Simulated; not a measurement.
Worked calculation: transient enhanced diffusion after implantation: plus-n interstitials, dissolving clusters and loss to the surface. Computed by a small Python program that keeps every step. Command: `OMP_NUM_THREADS=1 python calculate.py 3012781 3012782 out.jsonl ted walk`. One thread of a shared host (Intel(R) Xeon(R) Processor @ 2.30GHz), about 0.01 s of CPU time with the checks. Intermediate numbers are printed to about 6 digits and carried at full precision; extremes and crossings named in words are read from the listed rows.

The implant leaves n Q interstitials in clusters at depth R_p. While clusters last they hold the free interstitials at a supersaturation S = C_I/C_I*; interstitials drain to the surface, and the part f_I of the dopant diffusion that uses interstitials speeds up in proportion to S.

Inputs (values chosen for the exercise, modelled on phosphorus in silicon): dopant prefactor D0 = 5.26 cm^2/s; dopant activation energy E = 3.69 eV; interstitial share f_I of the diffusion = 1; prefactor of D_I C_I* = 1.2e+26 1/(cm s); activation energy of D_I C_I* = 4.91 eV; prefactor S0 of the supersaturation = 8.1e-05; energy E_S of the supersaturation = 1.53 eV; implant dose Q = 1.1e+13 1/cm^2; interstitials kept per ion n = 1.5; depth of the damage R_p = 5.6 nm; surface recombination length L_s = 2.5 nm; starting width of the dopant profile sigma_0 = 6.5 nm; anneal (peak) temperature T = 1100 C; hold time t = 8.4 s.

Anneal: isothermal.

Constants: k_B = 8.617333262e-05 eV/K.

## Rates at the anneal temperature

D* = D0 exp(-E/(k_B T)); D_I C_I* = P0 exp(-E_I/(k_B T)); S = 1 + S0 exp(E_S/(k_B T)); flux to the surface J = D_I C_I* (S - 1)/(R_p + L_s); D/D* = f_I S + (1 - f_I)/S, taking vacancies as depleted to 1/S. 1 nm = 1e-7 cm. Temperatures in kelvin are T(C) + 273.15.

equilibrium diffusivity D* = 1.50602e-13 cm^2/s

D_I C_I* = 1.14379e+08 1/(cm s)

supersaturation S = 34.4148

flux J = 4.71845e+15 1/(cm^2 s)

enhancement D/D* = 34.4148

## Duration and total effect at this temperature

The clusters last tau = n Q/J. If they dissolve fully at this T, the extra budget is (D/D* - 1) D* tau.

duration tau = 0.00349691 s

extra budget if complete = 1.75977e-14 cm^2

For f_I S well above 1 this is f_I n Q (R_p + L_s) D*/(D_I C_I*) = 1.76e-14 cm^2, which does not depend on S.

## The anneal

Isothermal: T is constant for the time t. Integrate dN/dt = -J while N > 0 from N = n Q, and d(Dt)/dt = D* (D/D*) while N > 0, D* afterwards; sigma^2 = sigma_0^2 + 2 (Dt).

budget (Dt) with the transient = 1.28266e-12 cm^2

budget without it = 1.26506e-12 cm^2

share of interstitials left = 0

final width sigma = 17.2853 nm

width without the transient = 17.1832 nm

The clusters are gone before the end. The budget is 1.01 times the equilibrium one. Caution: a constant S is a simplification: real clusters ripen, so S falls during the anneal; extrinsic diffusion, dopant clustering and the effect of the surface on the dopant profile are ignored.

## Complete anneals at different temperatures

Each row is isothermal and lasts just tau = n Q/J; total budget D* (D/D*) tau, equilibrium part D* tau; sigma^2 = sigma_0^2 + 2 (Dt).

Removing all clusters:
```
T (C)        S      tau (s)  total budget (cm^2)  equilibrium part (cm^2)  sigma (nm)
700    6794.52  4.39286e+02          1.21902e-12              1.79412e-16     16.9131
750    2786.34  6.12813e+01          5.98881e-13              2.14935e-16     12.7290
800    1241.92  1.02712e+01          3.14446e-13              2.53193e-16     10.2537
850     595.12  2.01826e+00          1.74931e-13              2.93942e-16      8.7884
900     303.88  4.55584e-01          1.02388e-13              3.36936e-16      7.9201
950     164.15  1.16147e-01          6.26941e-14              3.81933e-16      7.4019
1000     93.26  3.29663e-02          3.99796e-14              4.28697e-16      7.0884
1050     55.47  1.02912e-02          2.64583e-14              4.77004e-16      6.8950
1100     34.41  3.49691e-03          1.81243e-14              5.26643e-16      6.7731
```

tau falls by a factor 130000 from the first row to the last, with an activation energy near E_I - E_S = 3.38 eV. The total budget goes from 1.22e-12 to 1.81e-14 cm^2: a hotter anneal gives less diffusion, as D*/(D_I C_I*) falls with an energy E_I - E = 1.22 eV. This is why damage is removed hot and fast.

Checks made by the program: budget against direct integration (relative difference below 1e-10).
